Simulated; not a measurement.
Gas equilibrium in the Si-H-Cl system over solid silicon: deposition, etching and selectivity. Changing the HCl per H2 in the feed y_h. Computed by a small Python program. Command: `OMP_NUM_THREADS=1 python calculate.py 3018078 3018079 out.jsonl sicl sweep`. One thread of a shared host (Intel(R) Xeon(R) Processor @ 2.30GHz), about 0.6 s of CPU time with the checks.

Ideal gas over pure silicon; species H2, HCl, SiCl4, SiHCl3, SiH2Cl2, SiCl2; Cl2 and SiH4 are negligible. Pressures in bar.

Inputs (values chosen for the exercise, modelled on the Si-H-Cl system): temperature T = 1480 K; pressure p = 1 bar; source per H2 in the feed y_s = 0.22; start: log10 p(HCl)/bar = -2; largest number of steps = 60.

Silicon source: SiCl4.

dH of formation from Si, H2, Cl2 (kJ/mol): HCl -94.82, SiCl4 -656.5, SiHCl3 -500.6, SiH2Cl2 -323.2, SiCl2 -171.1

dS of formation (J/(mol K)): HCl 6.17, SiCl4 -123, SiHCl3 -105, SiH2Cl2 -94.7, SiCl2 36.1

Constants: R = 8.314462618 J/(mol K).

Method:
- Per H2: Cl = 4 y_s + y_h, H = 2 + y_h, Si = y_s. Cl/H is conserved; Si/Cl is not.
- K_i = exp[-(dH_i - T dS_i)/(R T)]. Eliminating Cl2 with HCl, a species SiH_a Cl_c has p = K_i K_HCl^(-c) p(HCl)^c p(H2)^((a - c)/2) =: Q_i p(HCl)^c p(H2)^((a - c)/2).
- Two unknowns: for a trial p(HCl), p(H2) follows from the sum of pressures = p; the residual is r = log10[(sum c p)/(2 p(H2) + sum a p)] - log10(Cl/H), the sums running over all species with c chlorine and a hydrogen atoms, HCl included.
- Newton steps in log10 p(HCl) with a backward difference of 1e-6; where no p(H2) fits (a dash) the trial is lowered by 0.5 and later steps stay below it, by halving; the larger root for p(H2) is taken; stop at |r| < 1e-10.
- (Si/Cl) in equilibrium = sum of silicon species/(sum c p). Yield = 1 - (Si/Cl)eq/(Si/Cl)feed: positive for deposition, negative for etching. The feed is at the boundary when y_s/(Cl per H2) equals the equilibrium ratio.

One run for each value:
```
HCl per H2 in the feed y_h  equilibrium yield  Si/Cl in equilibrium  Si/Cl in the feed  share of chlorine as HCl
0.044                                -0.20396               0.28666            0.23810                   0.18134
0.056                                -0.22008               0.28677            0.23504                   0.18054
0.071                                -0.24023               0.28691            0.23134                   0.17958
0.090                                -0.26574               0.28708            0.22680                   0.17839
0.110                                -0.29260               0.28725            0.22222                   0.17719
0.150                                -0.34631               0.28756            0.21359                   0.17490
0.190                                -0.40001               0.28785            0.20561                   0.17277
0.240                                -0.46713               0.28819            0.19643                   0.17029
0.300                                -0.54765               0.28855            0.18644                   0.16757
```

What does the table show?

Over the rows, equilibrium yield falls from -0.204 to -0.548; Si/Cl in equilibrium rises from 0.2867 to 0.2885 (exponent d ln y / d ln x 0.0016 between the first rows and 0.0056 between the last); Si/Cl in the feed falls from 0.238 to 0.186 (exponent d ln y / d ln x -0.054 between the first rows and -0.23 between the last).
